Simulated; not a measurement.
MOS capacitor with interface traps: C-V stretch-out, conductance peak and subthreshold swing. Inputs raised by 2 %, one at a time. Computed by a small Python program. Command: `OMP_NUM_THREADS=1 python calculate.py 3026308 3026309 out.jsonl mostraps sens`. One thread of a shared host (Intel(R) Xeon(R) Processor @ 2.30GHz), about 0.01 s of CPU time with the checks.

Energies at the interface are counted from the valence band. psi > 0 means bending towards depletion, so the surface potential is -psi. Boltzmann statistics, full ionisation, no quantum confinement. Traps are neutral when filled up to E_n, with a sharp (zero-temperature) occupation.

Inputs (values chosen for the exercise, modelled on beta-Ga2O3, with an insulator like HfO2): gap E_g = 4.77 eV; electron mass m_e = 0.284 m_0; valleys M_c = 1; hole mass m_h = 3.01 m_0; dielectric constant eps_s = 10.2; doping N = 2.9e+17 cm^-3; insulator constant eps_ox = 21.6; insulator thickness t_ox = 7.6 nm; work-function difference phi_ms = 0.11 V; fixed charge N_f = 1.5e+10 cm^-2; trap density D_0 = 3.3e+11 cm^-2 eV^-1; neutrality level E_n = 2.08 eV; capture cross-section sigma = 2e-15 cm^2; band bending towards depletion psi = 0.91 V; temperature T = 300 K.

Substrate: n-type. Trap spectrum: flat.

Constants: m_0 = 9.1093837015e-31 kg; k_B = 1.380649e-23 J/K; h = 6.62607015e-34 J s; k_B = 8.617333262e-05 eV/K; eps_0 = 8.8541878128e-12 F/m; e = 1.602176634e-19 C.

Method:
- N_c = 2 M_c (2 pi m_e k_B T/h^2)^(3/2) and N_v = 2 (2 pi m_h k_B T/h^2)^(3/2), masses in units of m_0.
- n_i = sqrt(N_c N_v) exp(-E_g/2 k_B T); E_F = E_g - k_B T ln(N_c/N); phi_B = (k_B T/e) ln(N/n_i); L_D = sqrt(eps_s eps_0 k_B T/(e^2 N)); C_ox = eps_ox eps_0/t_ox.
- With u = psi/k_B T and r = (n_i/N)^2: F = sqrt(exp(-u) + u - 1 + r (exp(u) - u - 1)); Q_s = +sign(u) sqrt(2) eps_s eps_0 (k_B T/e) F/L_D; C_s = (eps_s eps_0/(sqrt(2) L_D)) |1 - exp(-u) + r (exp(u) - 1)|/F; at high frequency, below strong inversion, the terms in r are dropped.
- D(E) = D_0.
- E_F at the interface is E_s = E_F - psi; Q_it = -e int from E_n to E_s of D(E) dE; C_it = e D(E_s) (per volt); V_G = phi_ms - psi - (Q_s + Q_it + e N_f)/C_ox.
- C_LF = [1/C_ox + 1/(C_s + C_it)]^-1; C_HF = [1/C_ox + 1/C_s(HF)]^-1; high-low estimate D = [(1/C_LF - 1/C_ox)^-1 - (1/C_HF - 1/C_ox)^-1]/e; stretch-out |dV_G/d psi| = 1 + (C_s + C_it)/C_ox; swing factor at this bending (the subthreshold swing when psi lies between phi_B and 2 phi_B) S = ln(10) (k_B T/e)(1 + (C_s(HF) + C_it)/C_ox).
- v = sqrt(3 k_B T/m) with the majority mass; surface density n_s = N exp(-psi/k_B T); tau = 1/(sigma v n_s); for a continuum of levels G_p/omega = C_it ln(1 + omega^2 tau^2)/(2 omega tau), which peaks at omega tau = 1.98, the frequency 1.98/(2 pi tau); potential fluctuations are left out.

Runs:
```
input moved                                from         to  swing factor S (mV/decade)  C_LF (microF/cm^2)  C_HF (microF/cm^2)  peak frequency (Hz)
base run                                      -          -                       64.42              0.1912              0.1452            2.067e-06
trap density D_0 (cm^-2 eV^-1)          3.3e+11  3.366e+11                       64.45              0.1921              0.1452            2.067e-06
insulator thickness t_ox (nm)               7.6      7.752                       64.52              0.1909              0.1450            2.067e-06
insulator constant eps_ox                  21.6     22.032                       64.33              0.1915              0.1453            2.067e-06
band bending towards depletion psi (V)     0.91     0.9282                       64.38              0.1899              0.1438            1.022e-06
temperature T (K)                           300        306                       65.71              0.1912              0.1452            4.163e-06
capture cross-section sigma (cm^2)        2e-15   2.04e-15                       64.42              0.1912              0.1452            2.108e-06
dielectric constant eps_s                  10.2     10.404                       64.46              0.1925              0.1465            2.067e-06
```

Exponents ln(y'/y) / ln(x'/x):
```
input                               swing factor S    C_LF    C_HF  peak frequency
trap density D_0                             0.020   0.238   0.000           0.000
insulator thickness t_ox                     0.077  -0.077  -0.058           0.000
insulator constant eps_ox                   -0.075   0.075   0.057           0.000
band bending towards depletion psi          -0.029  -0.354  -0.485         -35.551
temperature T                                1.001   0.010   0.014          35.354
capture cross-section sigma                  0.000   0.000   0.000           1.000
dielectric constant eps_s                    0.028   0.344   0.471           0.000
```

Which inputs matter most for each result?

Among the inputs moved here: swing factor S answers most in size to temperature T (exponent +1.001), next to insulator thickness t_ox (+0.077); its exponent is below 0.0005 for capture cross-section sigma. Its exponent +1.001 in temperature T: the thermal factor k_B T ln 10. C_LF answers most in size to band bending towards depletion psi (exponent -0.354), next to dielectric constant eps_s (+0.344); its exponent is below 0.0005 for capture cross-section sigma. C_HF answers most in size to band bending towards depletion psi (exponent -0.485), next to dielectric constant eps_s (+0.471); its exponent is below 0.0005 for trap density D_0, capture cross-section sigma. Peak frequency answers most in size to band bending towards depletion psi (exponent -35.551), and about equally to temperature T (+35.354); its exponent is below 0.0005 for trap density D_0, insulator thickness t_ox, insulator constant eps_ox, dielectric constant eps_s. Its exponent +1.000 in capture cross-section sigma: tau = 1/(sigma v n_s).

Caution (all rows): the bulk E_F lies within 3 k_B T of the majority band, where the dopants may be only partly ionised. Caution (all rows): traps deeper than about 24 k_B T and minority carriers reach equilibrium slowly or not at all, so the charges here are limits for very slow sweeps.

Extremes, crossings and ranges named in words are read from the listed rows.
